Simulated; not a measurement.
Sublimation growth of silicon carbide: vapour species, transport through an inert gas, growth rate and heat balance: one step, computed by a small program. Command: `OMP_NUM_THREADS=1 python calculate.py 3120153 3120154 out.jsonl pvt walk`. One thread of a shared host (Intel(R) Xeon(R) Processor @ 2.30GHz), about 0.01 s of CPU time with the checks.

One-dimensional transport from source to seed; both surfaces are in equilibrium with SiC and carbon. Silicon is in excess in the vapour, so the carbon flux sets the growth. Molar volume of SiC 12.47 cm^3/mol; masses 28.09, 68.18 and 52.11 g/mol for Si, Si2C and SiC2.

Question. Transport and growth rate. log10(p_i/Pa) = A_i - B_i/T. D = D0 (T_m/273)^n (1e5/p) at the mean temperature T_m. Flux of species i: J_i = (p_source - p_seed)/(R_d + R_i), R_d = k_B T_m L/D, R_i = 2 sqrt(2 pi m_i k_B T_m)/alpha for the two surfaces. Growth rate = (J_Si2C + 2 J_SiC2) V_m/N_A. Excess silicon = (J_Si + 2 J_Si2C + J_SiC2)/(J_Si2C + 2 J_SiC2) - 1.

Inputs (values chosen for the exercise, of the order of those over SiC in contact with graphite):

| quantity | value | unit |
|---|---|---|
| A(Si) | 12.82 | - |
| B(Si) | 27500 | K |
| A(Si2C) | 14.89 | - |
| B(Si2C) | 34200 | K |
| A(SiC2) | 15.13 | - |
| B(SiC2) | 34070 | K |
| seed temperature T | 2510 | K |
| source less seed temperature | 71 | K |
| gap L | 3.3 | cm |
| inert gas pressure p | 3400 | Pa |
| diffusivity at 273 K and 1e5 Pa | 0.15 | cm^2/s |
| temperature exponent of D | 1.85 | - |
| sticking coefficient alpha | 0.12 | - |
| boule length | 1.5 | cm |

Constants: k_B = 1.380649e-23 J/K; u = 1.6605390666e-27 kg; N_A = 6.02214076e+23 1/mol.

Give: D; R_d/R_i for SiC2; fluxes; growth rate; excess silicon per SiC grown; time for the boule at this rate.

Answer.

D = 274.4 cm^2/s

R_d/R_i for SiC2 = 18.35

fluxes (1/(cm^2 s)): Si 1.665e+17, Si2C 5.612e+16, SiC2 1.101e+17

growth rate = 0.2059 mm/h

excess silicon per SiC grown = 0.4076

time for the boule at this rate = 72.84 h

Diffusion through the gas limits the rate. These fluxes carry 0.41 silicon atoms per SiC beyond what growth needs; they must escape or react with the walls, and the source is left rich in carbon.
